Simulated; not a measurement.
Schottky barriers and band offsets from neutrality levels, step by step. Values are carried at full precision from step to step, so a last printed digit may differ when a step is redone from the rounded ones.

Pinning factor S = 1/(1 + 0.1 (eps - 1)^2); depth of the neutrality level below vacuum PhiN = chi + Eg - EN. Barrier for electrons phi_n = S (WM - PhiN) + (PhiN - chi), for holes phi_p = Eg - phi_n; effective work function PhiN + S (WM - PhiN).

Constants: e^2/(4 pi eps0) = 14.39964547 eV angstrom.

Values chosen for the exercise: Eg1 = 1.37 eV (gap of material 1, near InP); chi1 = 4.29 eV (its electron affinity); eps1 = 9.42 (its optical dielectric constant); EN1 = 0.92 eV (its neutrality level above the valence top); WM = 4.69 eV (work function of a metal); Eg2 = 8.96 eV (gap of material 2, near SiO2); chi2 = 0.9 eV (its electron affinity); eps2 = 2.2 (its optical dielectric constant); EN2 = 4.35 eV (its neutrality level above the valence top); dl = 4.3 angstrom (width of the interface dipole layer); ei = 1.5 (its dielectric constant).

## Barrier of a metal contact

Compare with the Schottky-Mott value WM - chi (S = 1) and full pinning (S = 0).

S = 0.1236
PhiN = 4.740 eV
phi_n = 0.444 eV
phi_p = 0.926 eV
phi_n for S = 1 and S = 0 (eV): 0.400  0.450

The barrier lies 12 % of the way from the pinned to the Schottky-Mott value.

## Band offsets of two materials

Offset of the conduction edges, dEc = Ec(2) - Ec(1) = (chi1 - PhiN1) - (chi2 - PhiN2) + S (PhiN1 - PhiN2), PhiN = chi + Eg - EN, S = 1/(1 + 0.1 (eps - 1)^2) of the material with the wider gap; dEv = Ev(1) - Ev(2) = Eg2 - Eg1 - dEc.

Compare with the affinity rule (S = 1) and aligned neutrality levels (S = 0).

PhiN1, PhiN2 (eV): 4.740  5.510

S = 0.8741
dEc = 3.487 eV
dEv = 4.103 eV
dEc for S = 1 and S = 0 (eV): 3.390  4.160

As a gate insulator on material 1, material 2 should offer 1 eV at each edge; it does at both (smaller barrier 3.49 eV, for electrons).

## The density of gap states that S implies

S and PhiN are those of material 1, from the metal contact. In the picture of a dipole layer, S = 1/(1 + 4 pi (e^2/4 pi eps0) D dl/ei) with D states per area and energy. The charge in the gap states is D (WM - PhiN) S electrons missing per area, and the dipole step is (1 - S)(WM - PhiN). 1 angstrom^-2 = 1e16 cm^-2.

D = 1.367e+14 1/(cm^2 eV)
electrons missing from the gap states (negative: in excess) = -8.45e+11 cm^-2
dipole step = -0.044 eV

A surface holds about 1e15 atoms per cm^2, so 0.1 % of an electron per atom makes this step.

## Checks

- Offset for S = 1 against the difference of the affinities (eV): both 3.390.

A small program; command `OMP_NUM_THREADS=1 python calculate.py 1850659 1850660 out.jsonl`; about 0.01 s on one thread of a shared Intel(R) Xeon(R) Processor @ 2.30GHz.
